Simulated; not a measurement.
# Silicon, its oxide and volatile SiO: active and passive oxidation, oxide removal in vacuum and hydrogen, step by step

A worked calculation. Computed by a small Python program that keeps every step. Command: `OMP_NUM_THREADS=1 python calculate.py 3011559 3011560 out.jsonl sioeq walk`. One thread of a shared host (Intel(R) Xeon(R) Processor @ 2.30GHz), about 0.01 s of CPU time with the checks. Intermediate numbers are printed to about 5 digits and carried at full precision; extremes and crossings named in words are read from the listed rows.

Ideal gases, pure solids, standard pressure 1e5 Pa; N_Si = 49.9 atoms/nm^3, N_ox = 22.1 SiO2/nm^3, masses SiO 44.085 u and O2 31.998 u.

Inputs (values chosen for the exercise, modelled on the Si-O-H system):

| quantity | value | unit |
|---|---|---|
| dH of Si + SiO2 -> 2 SiO(g) | 695.3 | kJ/mol |
| dS of Si + SiO2 -> 2 SiO(g) | 335 | J/(mol K) |
| dH of Si + 2 H2O -> SiO2 + 2 H2 | -418.7 | kJ/mol |
| dS of Si + 2 H2O -> SiO2 + 2 H2 | -61.4 | J/(mol K) |
| temperature T | 1240 | K |
| total pressure p | 1000 | Pa |
| oxidant fraction y | 0.43 | ppm |
| gas diffusivity of the oxidant at 273 K and 1e5 Pa | 0.76 | cm^2/s |
| diffusivity ratio D(SiO)/D(oxidant) | 0.79 | - |
| boundary layer delta | 1.8 | cm |
| oxide thickness d | 0.66 | nm |
| evaporation coefficient alpha of SiO | 0.0043 | - |

Ambient: H2O in hydrogen.

Constants: R = 8.314462618 J/(mol K); u = 1.6605390666e-27 kg; k_B = 1.380649e-23 J/K; e = 1.602176634e-19 C; N_A = 6.02214076e+23 1/mol.

## SiO pressure over Si and SiO2

At the Si/SiO2 contact p_eq(SiO) = 1e5 Pa x exp[-(dH - T dS)/(2 R T)]. Free evaporation: flux = alpha p_eq/sqrt(2 pi M k_B T); two SiO remove one SiO2, so the oxide thins at flux/(2 N_ox).

p_eq(SiO) = 0.12728 Pa

evaporation flux = 6.1676 1/(nm^2 s)

thinning rate = 0.13954 nm/s

time to remove the oxide in vacuum = 4.7299 s

p_eq rises a decade for each 85 K. Caution: real oxides go by voids that nucleate and spread, which takes longer than uniform thinning.

## Active or passive

At the Si/SiO2 contact p_eq(SiO) = 1e5 Pa x exp[-(dH - T dS)/(2 R T)]. Wagner's model: across one boundary layer the oxidant flows in and SiO out, Si + H2O -> SiO + H2, so p_SiO(surface) = p_ox/ratio of diffusivities. Oxide forms when this reaches p_eq: p_c = [D(SiO)/D(ox)] p_eq. D = D0 (T/273)^1.75 (1e5/p); etch rate when active = D p_ox/(delta k_B T N_Si). The oxidant pressure at the surface is taken as zero. p_ox = y p.

oxidant pressure p_ox = 4.30e-04 Pa

critical pressure p_c = 0.10055 Pa

p_ox/p_c = 0.0042764

etch rate at min(p_ox, p_c) = 0.18020 nm/min

temperature above which the surface stays bare = 1067.3 K

Active: the surface is free of oxide and is etched in step with the oxidant pressure.

## Can hydrogen reduce the oxide directly?

Si + 2 H2O = SiO2 + 2 H2 is in equilibrium at p(H2O)/p(H2) = exp[(dH - T dS)/(2 R T)].

equilibrium water fraction = 0.060945 ppm

p_c over the pressure for direct reduction = 1649.9

Direct reduction needs under 0.061 ppm of water, whereas the SiO route tolerates 100 ppm: a hydrogen bake cleans through SiO, helped by low total pressure.

## Removing the oxide in this ambient

The net loss of SiO is the evaporation flux alpha p_eq/sqrt(2 pi M k_B T) in series with diffusion, D(SiO) p_eq/(delta k_B T) with D(SiO) = ratio x D0 (T/273)^1.75 (1e5/p), less the oxidant supply, p_ox/p_c times that diffusion flux; time = 2 N_ox d/flux; none if the net flux is not positive (shown as 0).

net flux of SiO = 5.0948 1/(nm^2 s)

bake time = 5.7259 s

The bake takes 1.2 times as long as in vacuum.

## The boundary against temperature

The formulas are those given above.

Boundary:

| T (K) | p_eq(SiO) (Pa) | p_c (Pa) | p_c/p (ppm) | largest etch rate, at p_ox = p_c (nm/min) | state at p_ox |
|---|---|---|---|---|---|
| 973 | 1.2196e-05 | 9.6348e-06 | 9.6348e-03 | 3.3663e-03 | passive |
| 1048 | 2.6413e-04 | 2.0867e-04 | 2.0867e-01 | 7.7081e-02 | passive |
| 1123 | 3.7935e-03 | 2.9968e-03 | 2.9968e+00 | 1.1659e+00 | active |
| 1198 | 3.9026e-02 | 3.0830e-02 | 3.0830e+01 | 1.2591e+01 | active |
| 1273 | 3.0506e-01 | 2.4100e-01 | 2.4100e+02 | 1.0301e+02 | active |
| 1348 | 1.8969e+00 | 1.4986e+00 | 1.4986e+03 | 6.6860e+02 | active |
| 1423 | 9.7286e+00 | 7.6856e+00 | 7.6856e+03 | 3.5711e+03 | active |
| 1498 | 4.2360e+01 | 3.3464e+01 | 3.3464e+04 | 1.6160e+04 | active |

From 973 to 1498 K the tolerated oxidant rises by 6.5 decades, with the slope dH/2 = 3.60 eV. The given ambient is active in 6 of the eight rows. At 973 K a bare surface needs under 9.6e-6 Pa of oxidant, which is why cool epitaxy needs ultraclean gas, low pressure or high vacuum.

Checks made by the program: van 't Hoff slope (relative difference below 1e-10).
